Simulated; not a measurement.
# Worked calculation: p-channel MOS with a buried SiGe layer: buried and surface channels

Computed by a small program: `OMP_NUM_THREADS=1 python calculate.py 2042189 2042190 out.jsonl`, one thread of a shared Intel Xeon 2.30GHz, about 0.02 s for the whole run. Printed values are rounded.

Gate, insulator, undoped silicon cap (tc), undoped SiGe layer (tw), n-type body with full ionisation. One permittivity for all semiconductor layers. u is the upward band bending at the top of the SiGe layer, where the buried holes p2 sit as a sheet; the surface holes p1 sit at the insulator. Each sheet is one two-dimensional band: p = D Vt ln(1 + exp(eta)), D = m m0 q/(pi hbar^2). E0 = Eg - Vt ln(Nc/Nd) is the height of the Fermi level above the valence edge in the neutral body. Cox = eps0 eox/tox.

Inputs (values chosen for the exercise); band and dielectric values close to those of silicon:
```
symbol,value,unit,meaning
T,300,K,temperature
Eg,1.12,eV,band gap
eps_r,11.6,,relative permittivity
Nc,2.76e19,cm^-3,conduction-band density of states at T
eox,7.7,,relative permittivity of the gate insulator (close to silicon nitride)
tox,7.7,nm,insulator thickness
Nd,9.6e16,cm^-3,donor density of the body below the channel
Vfb,0.47,V,flat-band voltage
x,0.51,,germanium fraction of the buried layer
kv,0.83,eV,valence-band offset per unit of x
tc,1.5,nm,silicon cap thickness
tw,11.6,nm,thickness of the SiGe layer
m1,0.53,m0,density-of-states mass of holes at the surface
m2,0.36,m0,density-of-states mass of holes in the SiGe
u1,97,cm^2/(V s),hole mobility at the surface
u2,130,cm^2/(V s),hole mobility in the SiGe
Eq,0.02,eV,"quantisation energy, taken equal in both channels"
Vg,-0.58,V,gate voltage
```

Constants: q = 1.602176634e-19 C, kB = 1.380649e-23 J/K, hbar = 1.054571817e-34 J s, m0 = 9.1093837015e-31 kg, Vt = kB T/q, eps0 = 8.8541878128e-14 F/cm where lengths are in cm. Results are converted to the units shown.

Range of the model: Fixed quantisation energies and sheet charges are rough: real levels rise with the field, and thin caps let the two channels merge.

## Starting value

u = 0.62 V.

u at the start = 0.62 V

## Iteration 1: new u

Depletion below the SiGe: u - Vt = q Nd W^2/(2 eps0 eps_r) + q Nd W tw/(eps0 eps_r); N_dep = Nd W; eta2 = (u + kv x - Eq - E0)/Vt; us = u + q (N_dep + p2) tc/(eps0 eps_r); eta1 = (us - Eq - E0)/Vt; Vg = Vfb - us - q (N_dep + p1 + p2)/Cox. Newton step u(new) = u - (Vg(u) - Vg)/s, s = dVg/du by central differences over 1e-6 V.

W = 78.2310 nm
N_dep = 7.51018e11 cm^-2
p2 = 7.99864e12 cm^-2
us = 0.824732 V
p1 = 8.31234e9 cm^-2
Vg(u) = -1.93950 V
s = -28.1873
u after iteration 1 = 0.571769 V

## Iteration 2: new u

As before.

W = 74.5712 nm
N_dep = 7.15883e11 cm^-2
p2 = 2.80323e12 cm^-2
us = 0.654113 V
p1 = 1.13176e7 cm^-2
Vg(u) = -0.820903 V
s = -16.9405
u after iteration 2 = 0.557549 V

## Iteration 3: new u

As before.

W = 73.4620 nm
N_dep = 7.05236e11 cm^-2
p2 = 1.85038e12 cm^-2
us = 0.617347 V
p1 = 2.72976e6 cm^-2
Vg(u) = -0.609790 V
s = -12.7921
u after iteration 3 = 0.555220 V

## Course of the iteration

Stop when the step is below 1e-10 V, or after 40 iterations.

Course of the iteration:
```
iteration  u before the step (V)   step (V)
1                           0.62    -0.0482
2                       0.571769    -0.0142
3                       0.557549   -2.33e-3
4                       0.555220   -6.19e-5
5                       0.555158   -4.31e-8
6                       0.555158  -2.10e-14
```

Converged in 6 iterations.

## Hole sheets and mean mobility

converged u = 0.555158 V

Depletion below the SiGe: u - Vt = q Nd W^2/(2 eps0 eps_r) + q Nd W tw/(eps0 eps_r); N_dep = Nd W; eta2 = (u + kv x - Eq - E0)/Vt; us = u + q (N_dep + p2) tc/(eps0 eps_r); eta1 = (us - Eq - E0)/Vt; Vg = Vfb - us - q (N_dep + p1 + p2)/Cox. Share p2/(p1 + p2); mean mobility (u1 p1 + u2 p2)/(p1 + p2); field in the cap q (N_dep + p2)/(eps0 eps_r).

p2 = 1.71811e12 cm^-2
p1 = 2.20423e6 cm^-2
share in the SiGe = 99.9999 %
mean mobility = 130.000 cm^2/(V s)
field in the cap = 0.377742 MV/cm
drop across the cap = 0.0566613 V

The drop across the cap is 0.134 of the offset kv x = 0.423 eV, so the surface is the shallower well for holes.
